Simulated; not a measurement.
Worked calculation: six-band Luttinger-Kohn model with strain. Values are carried at full precision from step to step, so a last printed digit may differ when a step is redone from the rounded ones.

Constants: hbar^2/2m0 = 3.80998211 eV angstrom^2.

Inputs chosen for the exercise (near those of GaP; not measured data): C11 = 141.1 GPa; C12 = 62.2 GPa; C44 = 68.4 GPa; load = uniaxial [001] (kind of stress); X = -2.38 GPa (stress); Dso = 0.079 eV (spin-orbit splitting); g1 = 4.07 (Luttinger gamma1); g2 = 0.49 (gamma2); g3 = 1.25 (gamma3); av = 1.67 eV (valence hydrostatic potential); b = -1.62 eV (tetragonal shear potential); d = -4.64 eV (trigonal shear potential); k = (-0.03, 0.031, 0.059) 1/angstrom (wave vector); kmax = 0.08 1/angstrom (end of the path).

## Strain from a uniaxial [001] stress

s11 = (C11 + C12)/((C11 - C12)(C11 + 2 C12)), s12 = -C12/((C11 - C12)(C11 + 2 C12)), s44 = 1/C44; exx = s11 sxx + s12 (syy + szz) and cyclic, exy = s44 sxy/2; tension is positive. A uniaxial stress X along the unit vector n is s_ij = X n_i n_j.

s11, s12, s44 (1/TPa): 9.7050  -2.9693  14.6199

strain tensor:
```
          x         y          z
x  0.007067  0.000000   0.000000
y  0.000000  0.007067   0.000000
z  0.000000  0.000000  -0.023098
```

The volume changes by -0.896 %; there is no shear in the cubic axes, so d does not enter.

## The terms P, Q, R, S at one k

P = c g1 k^2 - av tr(e); Q = c g2 (kx^2 + ky^2 - 2 kz^2) - (b/2)(exx + eyy - 2 ezz); R = c sqrt3 [-g2 (kx^2 - ky^2) + 2i g3 kx ky] + (sqrt3/2) b (exx - eyy) - i d exy; S = 2 c sqrt3 g3 (kx - i ky) kz - d (exz - i eyz); c = hbar^2/2m0, e the strain tensor (not engineering shear).

Form the four terms.

Terms (eV):

| term | from k | from strain |
|---|---|---|
| P | 0.08284 | 0.01497 |
| Q | -0.00952 | 0.04887 |
| R | 0.00020-0.01534i | 0.00000 |
| S | -0.02920-0.03017i | 0.00000 |

## The Hamiltonian

Six-band Luttinger-Kohn model in the basis |3/2,3/2>, |3/2,1/2>, |3/2,-1/2>, |3/2,-3/2>, |1/2,1/2>, |1/2,-1/2>, electron energies, zero at the top of the unstrained valence band. H = -[rows: (P+Q, -S, R, 0, -S/r2, r2 R); (-S*, P-Q, 0, R, -r2 Q, r32 S); (R*, 0, P-Q, S, r32 S*, r2 Q); (0, R*, S*, P+Q, -r2 R*, -S*/r2); (-S*/r2, -r2 Q, r32 S, -r2 R, P+Dso, 0); (r2 R*, r32 S*, r2 Q, -S/r2, 0, P+Dso)], r2 = sqrt(2), r32 = sqrt(3/2). Levels are twofold.

Each term is the sum of its two parts.

H(k) (eV):
```
                  3/2,3/2          3/2,1/2         3/2,-1/2         3/2,-3/2          1/2,1/2         1/2,-1/2
3/2,3/2           -0.1372  -0.0292-0.0302i  -0.0002+0.0153i                0  -0.0206-0.0213i  -0.0003+0.0217i
3/2,1/2   -0.0292+0.0302i          -0.0585                0  -0.0002+0.0153i           0.0556   0.0358+0.0370i
3/2,-1/2  -0.0002-0.0153i                0          -0.0585   0.0292+0.0302i   0.0358-0.0370i          -0.0556
3/2,-3/2                0  -0.0002-0.0153i   0.0292-0.0302i          -0.1372   0.0003+0.0217i  -0.0206+0.0213i
1/2,1/2   -0.0206+0.0213i           0.0556   0.0358+0.0370i   0.0003-0.0217i          -0.1768                0
1/2,-1/2  -0.0003-0.0217i   0.0358-0.0370i          -0.0556  -0.0206-0.0213i                0          -0.1768
```

## Levels and their make-up

Diagonalise H. The weights add +m and -m and are averaged over each pair; m is taken along z.

levels from the top, each twofold (eV): -0.0077  -0.1318  -0.2329

weights:
```
               top  second  third
|3/2,+-3/2>  0.102   0.721  0.178
|3/2,+-1/2>  0.735   0.089  0.176
|1/2,+-1/2>  0.164   0.191  0.646
```

The top pair is 73 % |3/2,+-1/2>, the second pair is 72 % |3/2,+-3/2> and the third pair is 65 % |1/2,+-1/2>.

## Band edges at k = 0
Diagonalise H at k = 0. The weights add +m and -m (m along z) and are averaged over each pair.

edges from the top (eV): 0.0641  -0.0638  -0.1242

weights at k = 0:
```
               top  second  third
|3/2,+-3/2>  0.000   1.000  0.000
|3/2,+-1/2>  0.840   0.000  0.160
|1/2,+-1/2>  0.160   0.000  0.840
```

The stress splits the top two pairs by 127.9 meV, 4.95 times kT at 300 K (25.85 meV); the third lies 188.3 meV below the top, against Dso = 79 meV without stress.

## The edges in closed form

With R = S = 0: P = -av tr(e), Q = -(b/2)(exx + eyy - 2 ezz), W = sqrt(Dso^2 + 2 Dso Q + 9 Q^2); E(HH) = -P - Q, E(LH) and E(SO) = -P + (Q - Dso +/- W)/2. Without the coupling to the split-off band E(LH) = -P + Q.

P = 0.01497 eV
Q = 0.04887 eV
W = 0.18829 eV

E(HH), E(LH), E(SO) (eV): -0.0638  0.0641  -0.1242

E(LH) without the coupling = 0.0339 eV

The light-hole edge is on top. The coupling raises the light-hole edge by 30.2 meV; to lowest order it is 2 Q^2/Dso = 60.5 meV, with |Q|/Dso = 0.62.

## Polarisation of the edge transitions

In the basis X, Y, Z times spin, H(k = 0) has -Dso/3 + l exx + m (eyy + ezz) on the diagonal (cyclic) and n exy off it, l = av + 2 b, m = av - b, n = sqrt(3) d. Spin-orbit term (Dso/3) L.sigma on X, Y, Z with (L_k)_ij = -i epsilon_kij: <X+|H|Y+> = -i Dso/3, <X+|H|Z-> = Dso/3, <Y+|H|Z-> = -i Dso/3, <Z+|H|X-> = -Dso/3, <Z+|H|Y-> = i Dso/3, <X-|H|Y-> = i Dso/3, and their conjugates; + and - are the spin along z. The strength of a transition to an s-like conduction level for light polarised along the unit vector u is the weight of the orbital ux X + uy Y + uz Z in the valence state, summed over spin and averaged over the pair.

strain block of X, Y, Z (eV):
```
          X         Y        Z
X  -0.06384         0        0
Y         0  -0.06384        0
Z         0         0  0.08276
```

Relative strengths:

| polarisation | top | second | third |
|---|---|---|---|
| [100] | 0.020 | 0.500 | 0.480 |
| [010] | 0.020 | 0.500 | 0.480 |
| [001] | 0.959 | 0.000 | 0.041 |
| [110] | 0.020 | 0.500 | 0.480 |
| [1-10] | 0.020 | 0.500 | 0.480 |
| [111] | 0.333 | 0.333 | 0.333 |

The top pair is strongest for light along [001] (0.959) and weakest along [100], [010], [110] and [1-10] (0.020); without strain every direction has 1/3 on average over the fourfold top. For each polarisation the three pairs add up to 1.

## Hole masses at the edges

Curvature at k = 0: m/m0 = -2 c h^2/(E(h u) + E(-h u) - 2 E(0)) with h = 0.0002 1/angstrom along the unit vector u.

Hole masses (m0):

| direction | top | second | third |
|---|---|---|---|
| [110] | 0.317 | 0.219 | 0.222 |
| [1-10] | 0.317 | 0.219 | 0.222 |
| [100] | 0.317 | 0.219 | 0.222 |
| [001] | 0.169 | 0.324 | 0.312 |

Of the directions listed, the top pair is lightest along [001] (0.169) and heaviest along [110], [1-10] and [100] (0.317). These masses hold only for hole energies well below the splitting of 128 meV.

## Bands along [110] and [001]

Six points from 0 to kmax in each direction.

Levels (eV):

| direction | \|k\| (1/angstrom) | top | second | third | top, no stress | second, no stress |
|---|---|---|---|---|---|---|
| [110] | 0.000 | 0.0641 | -0.0638 | -0.1242 | 0.0000 | 0.0000 |
| [110] | 0.016 | 0.0610 | -0.0681 | -0.1288 | -0.0018 | -0.0060 |
| [110] | 0.032 | 0.0519 | -0.0784 | -0.1450 | -0.0069 | -0.0229 |
| [110] | 0.048 | 0.0368 | -0.0900 | -0.1779 | -0.0145 | -0.0468 |
| [110] | 0.064 | 0.0159 | -0.1007 | -0.2297 | -0.0239 | -0.0736 |
| [110] | 0.080 | -0.0106 | -0.1114 | -0.2997 | -0.0344 | -0.1031 |
| [001] | 0.000 | 0.0641 | -0.0638 | -0.1242 | 0.0000 | 0.0000 |
| [001] | 0.016 | 0.0583 | -0.0669 | -0.1273 | -0.0030 | -0.0049 |
| [001] | 0.032 | 0.0411 | -0.0759 | -0.1367 | -0.0121 | -0.0193 |
| [001] | 0.048 | 0.0124 | -0.0910 | -0.1525 | -0.0271 | -0.0423 |
| [001] | 0.064 | -0.0276 | -0.1121 | -0.1748 | -0.0482 | -0.0722 |
| [001] | 0.080 | -0.0784 | -0.1392 | -0.2041 | -0.0753 | -0.1071 |

## Checks

- Levels against the same model in the basis X, Y, Z times spin: they agree to 1e-10 or better.
- Closed-form edges against the diagonalisation: they agree to 1e-10 or better.

A small program; command `OMP_NUM_THREADS=1 python calculate.py 1081530 1081531 out.jsonl`; about 0.04 s on one thread of a shared Intel(R) Xeon(R) Processor @ 2.30GHz.
